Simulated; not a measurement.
Transient enhanced diffusion after implantation: plus-n interstitials, dissolving clusters and loss to the surface. Changing the depth of the damage R_p. Computed by a small Python program. Command: `OMP_NUM_THREADS=1 python calculate.py 3027047 3027048 out.jsonl ted sweep`. One thread of a shared host (Intel(R) Xeon(R) Processor @ 2.30GHz), about 0.01 s of CPU time with the checks.

The implant leaves n Q interstitials in clusters at depth R_p. While clusters last they hold the free interstitials at a supersaturation S = C_I/C_I*; interstitials drain to the surface, and the part f_I of the dopant diffusion that uses interstitials speeds up in proportion to S.

Inputs (values chosen for the exercise, modelled on indium in silicon):

| quantity | value | unit |
|---|---|---|
| dopant prefactor D0 | 0.753 | cm^2/s |
| dopant activation energy E | 3.62 | eV |
| interstitial share f_I of the diffusion | 0.8 | - |
| prefactor of D_I C_I* | 1.5e+26 | 1/(cm s) |
| activation energy of D_I C_I* | 4.96 | eV |
| prefactor S0 of the supersaturation | 4.5e-05 | - |
| energy E_S of the supersaturation | 1.49 | eV |
| implant dose Q | 2.1e+14 | 1/cm^2 |
| interstitials kept per ion n | 2 | - |
| surface recombination length L_s | 1.2 | nm |
| starting width of the dopant profile sigma_0 | 5.9 | nm |
| anneal (peak) temperature T | 925 | C |
| ramp rate | 25 | C/s |

Anneal: spike.

Constants: k_B = 8.617333262e-05 eV/K.

Method:
- D* = D0 exp(-E/(k_B T)); D_I C_I* = P0 exp(-E_I/(k_B T)); S = 1 + S0 exp(E_S/(k_B T)); flux to the surface J = D_I C_I* (S - 1)/(R_p + L_s); D/D* = f_I S + (1 - f_I)/S, taking vacancies as depleted to 1/S. 1 nm = 1e-7 cm.
- Temperatures in kelvin are T(C) + 273.15.
- The clusters last tau = n Q/J. If they dissolve fully at this T, the extra budget is (D/D* - 1) D* tau.
- Spike: T rises from 600 C to the peak at the ramp rate and falls back at a third of that rate, without hold. Trapezoid rule with 4000 equal temperature steps each way. Integrate dN/dt = -J while N > 0 from N = n Q, and d(Dt)/dt = D* (D/D*) while N > 0, D* afterwards; sigma^2 = sigma_0^2 + 2 (Dt).

One run for each value:

| depth of the damage R_p (nm) | duration tau (s) | extra budget if complete (cm^2) | final width sigma (nm) |
|---|---|---|---|
| 2.0 | 7.85 | 2.3299e-13 | 9.2616 |
| 4.1 | 13.00 | 3.8590e-13 | 9.2616 |
| 8.4 | 23.55 | 6.9898e-13 | 9.2616 |
| 17.0 | 44.66 | 1.3252e-12 | 9.2616 |
| 35.0 | 88.82 | 2.6357e-12 | 9.2616 |
| 72.0 | 179.60 | 5.3297e-12 | 9.2616 |
| 150.0 | 370.99 | 1.1009e-11 | 9.2616 |
| 300.0 | 739.03 | 2.1931e-11 | 9.2616 |

Over the rows, duration tau (s) rises from 7.85 to 739 (exponent d ln y / d ln x 0.70 between the first rows and 0.99 between the last); extra budget if complete (cm^2) rises from 2.33e-13 to 2.19e-11 (exponent d ln y / d ln x 0.70 between the first rows and 0.99 between the last); final width sigma (nm) does not change. Both scale with R_p + L_s, so well below L_s = 1.2 nm a shallower implant gains little.

Caution (all rows): at doses this high heavy ions amorphise the silicon, boron forms immobile clusters with interstitials, and loops may form; each changes the number of interstitials released. Caution (all rows): a constant S is a simplification: real clusters ripen, so S falls during the anneal; extrinsic diffusion, dopant clustering and the effect of the surface on the dopant profile are ignored.

Extremes, crossings and ranges named in words are read from the listed rows.
